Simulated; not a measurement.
Worked calculation: photoconductance decay in a wafer: bulk and surface recombination modes, and iron detection by pair splitting. Computed by a small Python program that keeps every step. Command: `OMP_NUM_THREADS=1 python calculate.py 3114180 3114181 out.jsonl pcd walk`. One thread of a shared host (Intel(R) Xeon(R) Processor @ 2.30GHz), about 0.01 s of CPU time with the checks. Intermediate numbers are printed to about 5 digits and carried at full precision; extremes and crossings named in words are read from the listed rows.

Both faces of the wafer have the same S; injection is low and all coefficients are constant. x runs from -W/2 to W/2.

Inputs (values chosen for the exercise, modelled on p-type silicon): thickness W = 525 micrometre; diffusivity D = 22.8 cm^2/s; bulk lifetime tau_b without iron = 1300 microsecond; surface recombination velocity S = 1300 cm/s; absorption coefficient alpha = 28 1/cm; iron density [Fe] = 7.2e+10 1/cm^3; electron cross section of Fe_i = 4.5e-15 cm^2; effective electron cross section of FeB = 5.7e-16 cm^2; thermal velocity v_th = 1.1e+07 cm/s; boron density N_A = 1.2e+16 1/cm^3; storage temperature T = 293 K.

Constants: k_B = 8.617333262e-05 eV/K.

## Newton steps for the first mode

h = S W/(2 D). Solve f(b) = b sin b - h cos b = 0 from b = (pi/2) sqrt(h/(h + pi^2/4)), with f'(b) = (1 + h) sin b + b cos b; four steps.

h = 1.4967

Steps:
```
step        b  residual f(b)
0     0.96520    -5.8463e-02
1     0.98766     2.9405e-04
2     0.98755     6.8934e-09
3     0.98755              0
4     0.98755              0
```

## Decay rates of the even modes

Even modes cos(a x) obey b tan b = S W/(2 D) with b = a W/2, odd modes sin(a x) obey -b cot b = S W/(2 D); each decays at the rate 1/tau_b + D a^2.

The first four even modes: b, surface rate and decay time:
```
n     b_n  surface rate D a^2 (1/s)  decay time (microsecond)
0  0.9876                3.2270e+04                    30.267
1  3.5415                4.1499e+05                     2.405
2  6.5092                1.4019e+06                     0.713
3  9.5798                3.0366e+06                     0.329
```

## Effective lifetime

tau_eff is the decay time of the first mode. The surface time is 1/(D a^2) of that mode; shortcuts for it are W/(2 S), W^2/(pi^2 D) and their sum, whose error is sum/surface time - 1.

tau_eff = 30.267 microsecond

surface time = 30.989 microsecond

W/(2 S) = 20.192 microsecond

W^2/(pi^2 D) = 12.249 microsecond

error of the sum = 4.6859 %

tau_eff/tau_b = 0.023282

tau_eff is only 0.023 of tau_b, so it understates the bulk lifetime.

## Weights of the modes

Light from one face makes n(x, 0) proportional to exp(-alpha (x + W/2)). Only even modes carry the thickness average: weight c_n = [sin b/b] int n cos(a x) dx / (int cos^2(a x) dx x mean n), with int exp(-alpha (x + W/2)) cos(a x) dx = [alpha cos b (1 - E) + a sin b (1 + E)]/(alpha^2 + a^2), E = exp(-alpha W), and int cos^2 = W/2 + sin(2 b)/(2 a).

weights c_0 to c_5: [0.96295, 0.03229, 0.00348, 0.00078, 0.00026, 0.00011]

## The decay curve

Mean density = sum_n c_n exp(-t/tau_n) over 60 modes; the local decay time is -1/(d ln n/dt).

Decay:
```
t / (W^2/(pi^2 D))  t (microsecond)  mean density/start  local decay time (microsecond)
0.02                          0.245             0.98728                          20.229
0.05                          0.612             0.97030                          22.013
0.10                          1.225             0.94481                          23.886
0.20                          2.450             0.89986                          26.198
0.50                          6.124             0.78909                          29.182
1.00                         12.249             0.64267                          30.159
2.00                         24.497             0.42865                          30.266
```

The local decay time goes from 20.2 to 30.3 microsecond against tau_eff = 30.3. Early on higher modes speed the decay, so a fit must start late.

## Iron from pair splitting

Low-injection rates add: 1/tau = 1/tau_eff + v_th sigma [Fe], with sigma of FeB before and of Fe_i after the pairs are split; [Fe] = C (1/tau_after - 1/tau_before), C = 1/(v_th (sigma_i - sigma_FeB)); a 1 % change needs about [Fe] = 0.01 C/tau_eff. The value for FeB is an effective one that includes re-emission from its level.

lifetime with pairs = 29.859 microsecond

lifetime after splitting = 27.320 microsecond

factor C = 2.3132e+13 microsecond/cm^3

drop of the lifetime = 8.5036 %

[Fe] for a 1 % change at this tau_eff = 7.6426e+09 1/cm^3

The other recombination paths cancel in the difference of rates, but they set how large the change is: 8.5 % asks for a careful measurement.

## Pairs form again

Association time tau_a = 5.7e5 (T/N_A) exp(0.66 eV/(k_B T)) s with T in K and N_A in 1/cm^3 (an empirical form); the unpaired share is exp(-t/tau_a).

tau_a = 52.217 min

time until 5 % have paired = 160.70 s

time until 99 % have paired = 4.0078 h

Checks made by the program: Newton steps against bracketing (relative difference below 1e-10); sum of 400 weights (relative difference 4e-10).
